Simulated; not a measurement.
Worked calculation: photoconductance decay in a wafer: bulk and surface recombination modes, and iron detection by pair splitting. Computed by a small Python program that keeps every step. Command: `OMP_NUM_THREADS=1 python calculate.py 3113927 3113928 out.jsonl pcd walk`. One thread of a shared host (Intel(R) Xeon(R) Processor @ 2.30GHz), about 0.02 s of CPU time with the checks. Intermediate numbers are printed to about 7 digits and carried at full precision; extremes and crossings named in words are read from the listed rows.

Both faces of the wafer have the same S; injection is low and all coefficients are constant. x runs from -W/2 to W/2.

Inputs (values chosen for the exercise, modelled on p-type silicon):
```
quantity                                   value         unit
thickness W                                  150   micrometre
diffusivity D                                 33       cm^2/s
bulk lifetime tau_b without iron             6.8  microsecond
surface recombination velocity S           90000         cm/s
absorption coefficient alpha                1100         1/cm
iron density [Fe]                        5.9e+10       1/cm^3
electron cross section of Fe_i           4.8e-15         cm^2
effective electron cross section of FeB  5.4e-16         cm^2
thermal velocity v_th                    1.1e+07         cm/s
boron density N_A                        7.5e+15       1/cm^3
storage temperature T                        285            K
```

Constants: k_B = 8.617333262e-05 eV/K.

## Newton steps for the first mode

h = S W/(2 D). Solve f(b) = b sin b - h cos b = 0 from b = (pi/2) sqrt(h/(h + pi^2/4)), with f'(b) = (1 + h) sin b + b cos b; four steps.

h = 20.45455

Steps:
```
step         b  residual f(b)
0     1.483847  -2.980331e-01
1     1.497707   3.488333e-05
2     1.497706              0
3     1.497706              0
4     1.497706              0
```

## Decay rates of the even modes

Even modes cos(a x) obey b tan b = S W/(2 D) with b = a W/2, odd modes sin(a x) obey -b cot b = S W/(2 D); each decays at the rate 1/tau_b + D a^2.

The first four even modes: b, surface rate and decay time:
```
n       b_n  surface rate D a^2 (1/s)  decay time (microsecond)
0   1.49771              1.315965e+06                 0.6835159
1   4.49602              1.185902e+07                 0.0832912
2   7.50243              3.302141e+07                 0.0301491
3  10.52052              6.493309e+07                 0.0153657
```

## Effective lifetime

tau_eff is the decay time of the first mode. The surface time is 1/(D a^2) of that mode; shortcuts for it are W/(2 S), W^2/(pi^2 D) and their sum, whose error is sum/surface time - 1.

tau_eff = 0.6835159 microsecond

surface time = 0.7598987 microsecond

W/(2 S) = 0.08333333 microsecond

W^2/(pi^2 D) = 0.6908263 microsecond

error of the sum = 1.876687 %

tau_eff/tau_b = 0.1005170

The surfaces are fast, and diffusion to them sets the surface time. tau_eff is only 0.10 of tau_b, so it understates the bulk lifetime.

## Weights of the modes

Light from one face makes n(x, 0) proportional to exp(-alpha (x + W/2)). Only even modes carry the thickness average: weight c_n = [sin b/b] int n cos(a x) dx / (int cos^2(a x) dx x mean n), with int exp(-alpha (x + W/2)) cos(a x) dx = [alpha cos b (1 - E) + a sin b (1 + E)]/(alpha^2 + a^2), E = exp(-alpha W), and int cos^2 = W/2 + sin(2 b)/(2 a).

weights c_0 to c_5: 0.3124000  0.2390625  0.1573488  0.0986294  0.0618255  0.0394803

## The decay curve

Mean density = sum_n c_n exp(-t/tau_n) over 60 modes; the local decay time is -1/(d ln n/dt).

Decay:
```
t / (W^2/(pi^2 D))  t (microsecond)  mean density/start  local decay time (microsecond)
0.02                       0.013817           0.6679088                       0.0589018
0.05                       0.034541           0.5170159                       0.1064922
0.10                       0.069083           0.4037225                       0.1779497
0.20                       0.138165           0.3023551                       0.3104402
0.50                       0.345413           0.1922511                       0.5985938
1.00                       0.690826           0.1137627                       0.6809381
2.00                       1.381653           0.0413840                       0.6835141
```

The local decay time goes from 0.0589 to 0.684 microsecond against tau_eff = 0.684. Early on higher modes speed the decay, so a fit must start late.

## Iron from pair splitting

Low-injection rates add: 1/tau = 1/tau_eff + v_th sigma [Fe], with sigma of FeB before and of Fe_i after the pairs are split; [Fe] = C (1/tau_after - 1/tau_before), C = 1/(v_th (sigma_i - sigma_FeB)); a 1 % change needs about [Fe] = 0.01 C/tau_eff. The value for FeB is an effective one that includes re-emission from its level.

lifetime with pairs = 0.6833522 microsecond

lifetime after splitting = 0.6820636 microsecond

factor C = 2.134016e+13 microsecond/cm^3

drop of the lifetime = 0.1885728 %

[Fe] for a 1 % change at this tau_eff = 3.122116e+11 1/cm^3

The other recombination paths cancel in the difference of rates, but they set how large the change is: 0.19 % is below a 1 % resolution.

## Pairs form again

Association time tau_a = 5.7e5 (T/N_A) exp(0.66 eV/(k_B T)) s with T in K and N_A in 1/cm^3 (an empirical form); the unpaired share is exp(-t/tau_a).

tau_a = 169.2671 min

time until 5 % have paired = 520.9359 s

time until 99 % have paired = 12.99173 h

Checks made by the program: Newton steps against bracketing (relative difference below 1e-10); sum of 400 weights (relative difference 5e-07).
